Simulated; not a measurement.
Competing polymorphs of an oxide film: bulk, surface, grain-boundary, dopant and field terms: one step, computed by a small program.

Phases: monoclinic m (reference), polar orthorhombic o, tetragonal t. Free energies per formula unit (f.u.); 1 J/m^2 x angstrom^3/nm = 6.241509 meV.

Question. Free energies of the grain. Area per volume: A = 2/h + f_b/R (two free faces; the side wall 2/R is shared by two grains and carries f_b gamma); G = b + gamma Omega A.

Inputs (values chosen for the exercise, of the order of those of hafnia and zirconia): surface energy of m = 3.25 J/m^2; surface energy of o = 2.69 J/m^2; surface energy of t = 2.55 J/m^2; grain-boundary energy over surface energy = 0.48; volume per formula unit Omega = 35.4 angstrom^3; film thickness h = 24 nm; grain radius R = 10 nm; temperature T = 300 K.

Geometry: columnar grains in a film.

b (meV/f.u.): m 0.00, o 70.12, t 100.90

Give: area per volume A; G less G(m); G(o) - G(m); G(t) - G(o).

Answer.

area per volume A = 0.1313 1/nm

G less G(m) (meV/f.u.): m 0.00, o 53.87, t 80.59

G(o) - G(m) = 53.87 meV/f.u.

G(t) - G(o) = 26.72 meV/f.u.

The lowest phase is m, by 53.9 meV/f.u. over o, as in the bulk terms. Caution: this is an equilibrium ranking; real films often keep the phase that nucleates first on cooling from t.

Run time: the run behind this took 0.01 s (wall time) on one thread of Intel Xeon at 2.3 GHz. The host was shared with other jobs.
